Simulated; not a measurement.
Six-band k.p model of the valence band of a wurtzite crystal: sweeps and comparisons. A value that a table varies takes the place of the one given here.

At k = 0: E1 = D1c + D2c + Te + Le (pure HH); E2, E3 = Le + u +/- sqrt(u^2 + 2 D3c^2), u = (D1c - D2c + Te)/2, D1c = Dcr, D2c = D3c = Dso/3. The weight of LH in state 2 is fL = (E2 - Le)^2/((E2 - Le)^2 + 2 D3c^2). Relative strengths of transitions to the conduction band: for E perpendicular to c (TE) 1/2, fL/2, (1 - fL)/2; for E along c (TM) 0, 1 - fL, fL, with one momentum element for both directions.

Strain of a c-plane layer: exx = eyy = e_par, ezz = -2 (C13/C33) e_par; Le = D1 ezz + D2 (exx + eyy), Te = D3 ezz + D4 (exx + eyy).

Conduction edge: Ec = (top of the unstrained valence band) + Eg + (a1 + D1) ezz + (a2 + D2)(exx + eyy).
Constants: kB = 8.617333262e-05 eV/K.

Parameters, chosen for this exercise (near those of AlGaN; the results hold for these values, not for the real material):
```
symbol  value    unit  meaning
Dcr     -0.0829  eV    crystal-field splitting
Dso     0.0187   eV    spin-orbit splitting
Eg      4.732    eV    direct gap at Gamma from the top of the unstrained valence band
a1      -4.06    eV    gap potential along c
a2      -11.04   eV    gap potential in the plane
D1      -10.22   eV
D2      5.79     eV
D3      8.78     eV
D4      -3.96    eV
C13     108      GPa
C33     385      GPa
T       400      K     temperature
e_par   0.0163         exx = eyy of a c-plane layer
```

## Strain and the order of the valence edges

Edges from the unstrained top. Degree of polarisation (TE - TM)/(TE + TM), each state weighted by exp(E/kT) alone (equal densities of states).

Results:
```
e_par (%)  E1 (meV)  E2 (meV)  E3 (meV)     fL  lowest transition (eV)  polarisation
-1.20        -131.1    -142.4    -209.8  0.983                  4.8930         0.767
-0.90        -117.7    -127.5    -159.4  0.916                  4.8721         0.436
-0.60        -104.3    -100.1    -121.5  0.218                  4.8470        -0.083
-0.30         -90.9     -51.3    -104.9  0.028                  4.7908        -0.561
0.00          -77.5       0.0     -90.9  0.010                  4.7320        -0.828
0.30          -64.1      51.7     -77.2  0.005                  4.6729        -0.939
0.60          -50.7     103.5     -63.7  0.003                  4.6136        -0.978
0.90          -37.3     155.3     -50.2  0.002                  4.5543        -0.992
1.20          -23.9     207.2     -36.7  0.001                  4.4949        -0.997
```

E1 = E2 requires Dcr + Te = 0, which here falls at e_par = -0.65 %, inside the sweep: state 1 is on top for smaller e_par and state 2 beyond. The polarisation goes from +0.77 to -1.00 and changes sign between -0.90 and -0.60 %; the lowest transition moves by -166 meV per 1 % on average.

## Crystal field against spin-orbit coupling

No strain; Dcr is varied.

Results:
```
Dcr (meV)  Dcr/Dso  E1 (meV)  E2 (meV)  E3 (meV)  E1 - E2 (meV)  E1 - E3 (meV)     fL
-49.9        -2.67     -43.7       1.4     -57.5          -45.0           13.8  0.023
-24.9        -1.33     -18.7       2.3     -33.5          -21.0           14.8  0.065
-12.5        -0.67      -6.3       3.5     -22.2           -9.8           16.0  0.136
-6.2         -0.33       0.0       4.6     -17.0           -4.5           17.0  0.212
0.0           0.00       6.2       6.2     -12.5            0.0           18.7  0.333
6.2           0.33      12.4       8.8      -8.8            3.6           21.3  0.499
12.5          0.67      18.7      12.5      -6.2            6.2           25.0  0.667
24.9          1.33      31.1      22.2      -3.5            9.0           34.6  0.863
49.9          2.67      56.1      45.4      -1.7           10.8           57.8  0.964
```

At Dcr = 0 the cubic pattern returns: E1 = E2, E3 lies Dso = 18.7 meV lower and fL = 0.333 (1/3). For large positive Dcr, E1 - E2 tends to 2 Dso/3 = 12.5 meV (last row 10.8) and state 2 turns LH-like; for negative Dcr state 2 rises to the top and turns CH-like (98 % in the first row). In every row the two splittings add up to Dcr + Dso and multiply to (2/3) Dcr Dso.

## What each parameter does

Splittings at k = 0 under the strain, fL and the lowest transition. Each row changes one parameter from the base and keeps the others.

Results:
```
case               E1 - E2 (meV)  E1 - E3 (meV)      fL  lowest transition (eV)
base                     -286.32          12.73  0.0009                  4.4098
Dso = 0.01496 eV         -287.47          10.14  0.0006                  4.4096
Dcr = -0.09948 eV        -302.88          12.71  0.0008                  4.4097
C33 = 462 GPa            -272.95          12.74  0.0010                  4.4036
D4 = -3.168 eV           -260.52          12.75  0.0010                  4.4098
e_par = 0.01956          -328.16          12.69  0.0007                  4.3453
D1 = -8.176 eV           -286.32          12.73  0.0009                  4.4098
C13 = 86.4 GPa           -270.27          12.74  0.0010                  4.4024
D2 = 4.632 eV            -286.32          12.73  0.0009                  4.4098
```

The largest shifts from the base row, up to three for each result and ties (the steps differ in size, so this ranks the rows, not the parameters). E1 - E2 (meV): e_par -41.85, D4 +25.79, Dcr -16.57; unchanged at the printed digits by D1 and D2. E1 - E3 (meV): Dso -2.59, e_par -0.03, D4 +0.02; unchanged at the printed digits by D1 and D2. fL: Dso -0.0003, e_par -0.0002, D4 +0.0002; unchanged at the printed digits by D1 and D2. lowest transition (eV): e_par -0.0645, C13 -0.0074, C33 -0.0062; unchanged at the printed digits by D4, D1 and D2. D1 and D2 shift all valence edges and the conduction edge alike, so they drop out of splittings and transitions.

(a small program, `OMP_NUM_THREADS=1 python calculate.py 1081308 1081309 out.jsonl`, Intel(R) Xeon(R) Processor @ 2.30GHz, 1 thread, shared host, about 0.01 s.)
